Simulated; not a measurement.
Worked calculation: Monte Carlo simulation of one carrier in a uniform electric field. Computed by a small Python program that keeps every step. Command: `OMP_NUM_THREADS=1 python calculate.py 3012968 3012969 out.jsonl mcfl walk`. One thread of a shared host (Intel(R) Xeon(R) Processor @ 2.30GHz), about 3 s of CPU time with the checks. Intermediate numbers are printed to about 5 digits and carried at full precision; extremes and crossings named in words are read from the listed rows.

The force e F acts along +z. Flights end at the constant total rate Gamma; the part of Gamma that the real rates do not fill is self-scattering, which leaves k unchanged. One valley, no impurities and no intervalley scattering.

Inputs (values chosen for the exercise, modelled on GaN): effective mass m = 0.206 m_0; non-parabolicity alpha = 0.18 1/eV; static permittivity eps_s = 9.7; high-frequency permittivity eps_inf = 5.3; density rho = 6150 kg/m^3; sound velocity v_l = 7820 m/s; acoustic deformation potential D_A = 9 eV; optical phonon energy hbar w = 92 meV; lattice temperature T = 500 K; electric field F = 3.2 kV/cm; energy E_max up to which Gamma must cover the rates = 0.6 eV; seed of the random numbers = 97647.

Crystal: polar. Band: Kane.

starting wave vector (1/nm): [-0.27, -0.28, 0.035]

Constants: k_B = 1.380649e-23 J/K; e = 1.602176634e-19 C; hbar = 1.054571817e-34 J s; m_0 = 9.1093837015e-31 kg; hbar = 6.582119569e-16 eV s; eps_0 = 8.8541878128e-12 F/m; k_B = 8.617333262e-05 eV/K.

## Total rate Gamma

Kane band: hbar^2 k^2/(2 m) = E (1 + alpha E), speed v = hbar k/(m (1 + 2 alpha E)), states per spin, volume and energy g(E) = m k (1 + 2 alpha E)/(2 pi^2 hbar^2); overlap factors are set to 1. Masses are multiplied by m_0 and all formulas are in SI units. Phonon occupation N_q = 1/(exp(hbar w/(k_B T)) - 1). Acoustic deformation potential (elastic, equipartition, absorption and emission together): 1/tau = 2 pi k_B T D_A^2 g(E)/(hbar rho v_l^2). Polar optical, unscreened: W = e^2 w (1/eps_inf - 1/eps_s) m (1 + 2 alpha E') ln|(k + k')/(k - k')| / (4 pi eps_0 hbar^2 k), times N_q for absorption (E' = E + hbar w) and N_q + 1 for emission (E' = E - hbar w > 0), with alpha = 0 for a parabolic band; mean cosine of the angle <cos> = (k^2 + k'^2)/(2 k k') - 1/ln|(k + k')/(k - k')|. Gamma is 1.05 times the largest total rate on the grid E = (j + 1/2) E_max/400, j = 0..399.

largest total rate = 120.30 1e12/s

energy of the largest rate = 416.25 meV

Gamma = 126.31 1e12/s

## Flight 1

Random numbers (0.02 to 0.98, from up to 60 sets tried for early real events), one row a flight, columns r1, r2, r3, r4:
```
[[0.8554, 0.1394, 0.6161, 0.6364],
 [0.8077, 0.6472, 0.4307, 0.1612],
 [0.0410, 0.5985, 0.6570, 0.3331],
 [0.1629, 0.7948, 0.6061, 0.3662],
 [0.9414, 0.8578, 0.0236, 0.3812],
 [0.6355, 0.4571, 0.4184, 0.1394],
 [0.4142, 0.9386, 0.8159, 0.8094]]
```

Flight: t = -ln(r1)/Gamma; k_z grows by e F t/hbar; E follows from the band; dz = (E_end - E_start)/(e F). Use row 1 of the random numbers.

flight time t = 1.2365 fs

k at the end of the flight (1/nm): [-0.27000, -0.28000, 0.03560]

energy at the end = 28.076 meV

displacement dz = 0.024285 nm

## Scattering event 1

Choice: with cumulative rates in the order acoustic, absorption, emission, the process is the first whose sum exceeds r2 Gamma; if none, self-scattering. Final state: E' = E, E + hbar w or E - hbar w gives k'. Isotropic processes: cos(theta) = 1 - 2 r3 from the z axis, phi = 2 pi r4, k' (sin theta cos phi, sin theta sin phi, cos theta). Polar processes: cos(b) = [1 + xi - (1 + 2 xi)^r3]/xi, xi = 2 k k'/(k - k')^2, b from the old direction n; new direction cos b n + sin b (cos phi e1 + sin phi e2), e1 = (z x n)/|z x n|, e2 = n x e1.

cumulative rates (1e12/s): acoustic 0.767, absorption 18.191, emission 18.191

r2 Gamma = 17.608 1e12/s

Process chosen: absorption

k after event 1, the start of the next flight (1/nm): [-0.55422, 0.16713, -0.57286]

## Flight 2

Use row 2 of the random numbers.

flight time t = 1.6908 fs

k at the end of the flight (1/nm): [-0.55422, 0.16713, -0.57204]

energy at the end = 119.91 meV

displacement dz = -0.52141 nm

## Scattering event 2

The formulas are those given above.

cumulative rates (1e12/s): acoustic 1.650, absorption 17.575, emission 85.880

r2 Gamma = 81.749 1e12/s

Process chosen: emission

k after event 2, the start of the next flight (1/nm): [-0.38385, -0.05861, 0.02963]

## All printed flights

Drift estimate: sum dz / sum t.

Flights:
```
flight  t (fs)  E at the end (meV)   dz (nm)          process  k_x (1/nm)  k_y (1/nm)  k_z (1/nm)
1        1.237               28.08   0.02428       absorption    -0.55422     0.16713    -0.57286
2        1.691              119.91  -0.52141         emission    -0.38385    -0.05861     0.02963
3       25.288               28.07   0.50330  self-scattering    -0.38385    -0.05861     0.04192
4       14.366               28.19   0.36295  self-scattering    -0.38385    -0.05861     0.04890
5        0.478               28.19   0.01304  self-scattering    -0.38385    -0.05861     0.04914
6        3.589               28.22   0.09985  self-scattering    -0.38385    -0.05861     0.05088
7        6.978               28.29   0.20411  self-scattering    -0.38385    -0.05861     0.05427
```

drift estimate from these flights = 12794 m/s

5 of the 7 flights end in self-scattering. So few flights say little about the drift velocity: the estimate is noise at this length.

## Low-field mobility from the linear Boltzmann equation

On the grid E_j = (j + 1/2) hbar w/12 up to 20 k_B T + 2 hbar w, solve (sum of rates) l(E) = v(E) + W_abs <cos> l(E + hbar w) + W_em <cos> l(E - hbar w); mu_0 = e sum g v l exp(-E/k_B T)/(3 k_B T sum g exp(-E/k_B T)).

low-field mobility mu_0 = 395.45 cm^2/(V s)

## Long runs: velocity against field

Each row: 250 carriers from a thermal start, 1600 flights each, the first half discarded, random numbers not printed; the error is the standard error over ten groups; the mean energy is taken at the ends of flights, which sample time evenly. Fields at which more than 0.02 % of the events exceed Gamma are left out.

Monte Carlo results:
```
F (kV/cm)  drift velocity (1e5 m/s)  error (1e5 m/s)  mu_0 F (1e5 m/s)  mean energy (meV)  real events (%)
0.8                          0.0167           0.0100           0.03164               65.4             27.4
1.6                          0.0682           0.0090           0.06327               67.3             27.4
3.2                          0.1190           0.0099           0.12654               65.1             27.4
6.4                          0.2410           0.0120           0.25309               66.6             27.5
13.0                         0.4550           0.0160           0.51408               67.9             27.9
```

At the lowest field the drift velocity is 0.53 +/- 0.32 of the ohmic value mu_0 F, at the highest 0.89 +/- 0.03. The mean energy goes from 65 to 68 meV against the parabolic-band thermal value 3 k_B T/2 = 65 meV: the curve ends near the ohmic line. Only 27 to 28 % of the events are real; the rest is the price of a constant Gamma.

Checks made by the program: energy gained in the printed flights against e F dz (relative difference 1e-08).
